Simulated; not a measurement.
# Thermodynamics of metal silicides: hull, first phase, silicon consumed, nucleation and stability against SiO2, step by step

A worked calculation. Computed by a small Python program that keeps every step. Command: `OMP_NUM_THREADS=1 python calculate.py 3007745 3007746 out.jsonl silphase walk`. One thread of a shared host (Intel(R) Xeon(R) Processor @ 2.30GHz), about 0.01 s of CPU time with the checks. Intermediate numbers are printed to about 7 digits and carried at full precision; extremes and crossings named in words are read from the listed rows.

Entropies of formation of the solids are neglected, so heats stand for free energies. Si fractions: M2Si 0.3333, MSi 0.5000, MSi2 0.6667.

Inputs (values chosen for the exercise, of the order of those of nickel silicides for heats and volumes only): heat of formation of M2Si = -46.1 kJ/mol atoms; heat of formation of MSi = -41.3 kJ/mol atoms; heat of formation of MSi2 = -28.7 kJ/mol atoms; molar volume of M = 6.59 cm^3/mol; molar volume of Si = 12.06 cm^3/mol; Si fraction x_e at the lowest liquidus = 0.23; metal thickness t = 13 nm; silicon available t_Si = 16 nm; change of interface energy gamma = 0.17 J/m^2; temperature T = 850 K; dG of SiO2 at 900 K per mole of O2 = -750 kJ/mol; dG of the oxide of M at 900 K per mole of O2 = -317 kJ/mol.

Phases: M2Si, MSi, MSi2.

volumes of the three phases per mole of M (cm^3/mol): [9.96, 14.5, 23.6]

resistivities of the three phases (microohm cm): [31, 17, 22]

Constants: e = 1.602176634e-19 C; k_B = 8.617333262e-05 eV/K.

## Which phases are stable

A phase is stable if it lies below every straight line between a phase on its left and one on its right (M and Si at zero). Distance = its heat less the lowest such line, negative for a stable phase.

distance to the lowest tie line (kJ/mol atoms): M2Si -18.56667, MSi -3.90000, MSi2 -1.16667

All three are stable.

## First phase

Effective heat of formation: at the interface the mixture has the Si fraction x_e; the limiting element scales the heat, H_eff = H x_e/x if x_e < x, H (1 - x_e)/(1 - x) otherwise. The rule names the most negative as the first phase; its restriction to congruently melting phases is left out here.

H_eff (kJ/mol atoms): M2Si -31.8090, MSi -18.9980, MSi2 -9.9015

most negative H_eff = -31.809 kJ/mol atoms

The rule picks M2Si, ahead of MSi by 12.8 kJ/mol. The rule is empirical and ignores nucleation barriers.

## Thickness, silicon consumed, volume change, sheet resistance

Per phase M_a Si_b, for ample silicon (not limited to t_Si): silicide thickness = t V/V_M; silicon consumed = t (b/a) V_Si/V_M; net volume change = V/(V_M + (b/a) V_Si) - 1; the top surface lies (silicide thickness - silicon consumed) above the old interface; sheet resistance = resistivity/thickness.

Films:
```
phase  thickness (nm)  Si consumed (nm)  volume change (%)  top above old interface (nm)  sheet resistance (ohm)
M2Si         19.64795          11.89530          -21.07765                      7.752656                15.77773
MSi          28.60395          23.79059          -22.25201                      4.813354                 5.94324
MSi2         46.55539          47.58118          -23.15207                     -1.025797                 4.72555
```

silicon consumed by MSi = 23.79059 nm

sheet resistance of MSi = 5.943236 ohm

For a given sheet resistance the silicon consumed goes as resistivity x (b/a)/V: M2Si 1.56, MSi 1.17, MSi2 1.86. It is least for MSi, which matters on shallow junctions and thin silicon. All three reactions shrink the total volume.

## End state on a thin silicon layer

Overall Si fraction x0 = (t_Si/V_Si)/(t_Si/V_Si + t/V_M). In equilibrium the two stable phases that bracket x0 share the atoms by the lever rule.

overall Si fraction x0 = 0.4021051

End state: M2Si + MSi

share of atoms in the Si-richer phase = 0.4126306

## Nucleation of MSi2 from MSi and Si

Where free silicon remains, MSi + Si -> MSi2 gains dH = 3 H(MSi2) - 2 H(MSi) per mole of M; per volume dG = |dH|/V(MSi2); r* = 2 gamma/dG, W* = 16 pi gamma^3/(3 dG^2). For comparison the same with MSi forming from the elements, 2 |H(MSi)|/V(MSi).

dH of the reaction = -3.5 kJ/mol M

driving force = 0.1483051 kJ/cm^3

critical radius = 2.292571 nm

barrier W* = 23.36000 eV

W*/(k_B T) = 318.9195

barrier for MSi from the elements = 0.01583292 eV

The barrier is 1500 times that of MSi from the elements, since little energy is left to gain: homogeneous nucleation is out of reach, and only sites that cut the interface energy (grain boundaries, triple junctions) can start it.

## Metal on SiO2

Per mole of O2: M + SiO2 -> oxide of M + (1/b) M_a Si_b has dG = G(oxide of M) - G(SiO2) + ((a + b)/b) H for each silicide; without silicide the last term is absent.

dG without silicide = 433 kJ/mol O2

dG with silicide (kJ/mol O2): M2Si 294.70, MSi 350.40, MSi2 389.95

lowest dG = 294.7 kJ/mol O2

The metal is stable on SiO2 (a tie line joins them), which helps in self-aligned silicide steps; adhesion to the oxide is then often poor.

## First phase against the interface composition

The formulas are those given above.

H_eff (kJ/mol atoms):
```
x_e       M2Si      MSi     MSi2  first phase
0.10  -13.8300   -8.260   -4.305         M2Si
0.20  -27.6600  -16.520   -8.610         M2Si
0.30  -41.4900  -24.780  -12.915         M2Si
0.36  -44.2560  -29.736  -15.498         M2Si
0.42  -40.1070  -34.692  -18.081         M2Si
0.48  -35.9580  -39.648  -20.664          MSi
0.54  -31.8090  -37.996  -23.247          MSi
0.60  -27.6600  -33.040  -25.830          MSi
0.66  -23.5110  -28.084  -28.413         MSi2
0.75  -17.2875  -20.650  -21.525         MSi2
```

Each phase is a triangle with its apex at its own composition. In order of x_e the first phase is M2Si, then MSi, then MSi2. On either side of all three the ranking is that of H/x (Si-poor) or H/(1 - x) (Si-rich).

Checks made by the program: conservation of silicon atoms (relative difference below 1e-10).
